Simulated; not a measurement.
# p-channel MOS with a buried SiGe layer: buried and surface channels, step by step

A small program, about 0.02 s, one thread, Intel Xeon 2.30GHz (shared host): `OMP_NUM_THREADS=1 python calculate.py 2042037 2042038 out.jsonl` Printed values are rounded.

Gate, insulator, undoped silicon cap (tc), undoped SiGe layer (tw), n-type body with full ionisation. One permittivity for all semiconductor layers. u is the upward band bending at the top of the SiGe layer, where the buried holes p2 sit as a sheet; the surface holes p1 sit at the insulator. Each sheet is one two-dimensional band: p = D Vt ln(1 + exp(eta)), D = m m0 q/(pi hbar^2). E0 = Eg - Vt ln(Nc/Nd) is the height of the Fermi level above the valence edge in the neutral body. Cox = eps0 eox/tox.

Inputs (values chosen for the exercise); band and dielectric values close to those of silicon:
- T = 200 K (temperature)
- Eg = 1.14 eV (band gap)
- eps_r = 11.5 (relative permittivity)
- Nc = 1.51e19 cm^-3 (conduction-band density of states at T)
- eox = 3.9 (relative permittivity of the gate insulator (close to silicon dioxide))
- tox = 1.3 nm (insulator thickness)
- Nd = 9.9e17 cm^-3 (donor density of the body below the channel)
- Vfb = 0.71 V (flat-band voltage)
- x = 0.38 (germanium fraction of the buried layer)
- kv = 0.84 eV (valence-band offset per unit of x)
- tc = 5.7 nm (silicon cap thickness)
- tw = 3.8 nm (thickness of the SiGe layer)
- m1 = 0.5 m0 (density-of-states mass of holes at the surface)
- m2 = 0.28 m0 (density-of-states mass of holes in the SiGe)
- u1 = 68 cm^2/(V s) (hole mobility at the surface)
- u2 = 390 cm^2/(V s) (hole mobility in the SiGe)
- Eq = 0.05 eV (quantisation energy, taken equal in both channels)
- Vg = -1.28 V (gate voltage)

Constants: q = 1.602176634e-19 C, kB = 1.380649e-23 J/K, hbar = 1.054571817e-34 J s, m0 = 9.1093837015e-31 kg, Vt = kB T/q, eps0 = 8.8541878128e-14 F/cm where lengths are in cm. Results are converted to the units shown.

Range of the model: Fixed quantisation energies and sheet charges are rough: real levels rise with the field, and thin caps let the two channels merge.

## Starting value

u = 0.88 V.

u at the start = 0.88 V

## Iteration 1: new u

Depletion below the SiGe: u - Vt = q Nd W^2/(2 eps0 eps_r) + q Nd W tw/(eps0 eps_r); N_dep = Nd W; eta2 = (u + kv x - Eq - E0)/Vt; us = u + q (N_dep + p2) tc/(eps0 eps_r); eta1 = (us - Eq - E0)/Vt; Vg = Vfb - us - q (N_dep + p1 + p2)/Cox. Newton step u(new) = u - (Vg(u) - Vg)/s, s = dVg/du by central differences over 1e-6 V.

W = 29.6984 nm
N_dep = 2.94014e12 cm^-2
p2 = 6.64480e12 cm^-2
us = 1.73966 V
p1 = 1.24614e14 cm^-2
Vg(u) = -9.12416 V
s = -160.190
u after iteration 1 = 0.831032 V

## Iteration 2: new u

As before.

W = 28.7465 nm
N_dep = 2.84590e12 cm^-2
p2 = 1.86147e12 cm^-2
us = 1.25323 V
p1 = 2.30212e13 cm^-2
Vg(u) = -2.21574 V
s = -106.188
u after iteration 2 = 0.822220 V

## Iteration 3: new u

As before.

W = 28.5722 nm
N_dep = 2.82865e12 cm^-2
p2 = 1.30478e12 cm^-2
us = 1.19294 V
p1 = 1.06166e13 cm^-2
Vg(u) = -1.37262 V
s = -83.3743
u after iteration 3 = 0.821109 V

## Course of the iteration

Stop when the step is below 1e-10 V, or after 40 iterations.

Course of the iteration:
```
iteration  u before the step (V)   step (V)
1                           0.88    -0.0490
2                       0.831032   -8.81e-3
3                       0.822220   -1.11e-3
4                       0.821109   -2.78e-5
5                       0.821081   -1.89e-8
6                       0.821081  -8.66e-15
```

Converged in 6 iterations.

## Hole sheets and mean mobility

converged u = 0.821081 V

Depletion below the SiGe: u - Vt = q Nd W^2/(2 eps0 eps_r) + q Nd W tw/(eps0 eps_r); N_dep = Nd W; eta2 = (u + kv x - Eq - E0)/Vt; us = u + q (N_dep + p2) tc/(eps0 eps_r); eta1 = (us - Eq - E0)/Vt; Vg = Vfb - us - q (N_dep + p1 + p2)/Cox. Share p2/(p1 + p2); mean mobility (u1 p1 + u2 p2)/(p1 + p2); field in the cap q (N_dep + p2)/(eps0 eps_r).

p2 = 1.24240e12 cm^-2
p1 = 9.26059e12 cm^-2
share in the SiGe = 11.8290 %
mean mobility = 106.089 cm^2/(V s)
field in the cap = 0.640224 MV/cm
drop across the cap = 0.364928 V

The drop across the cap is 1.14 of the offset kv x = 0.319 eV, so the surface is the deeper well for holes.
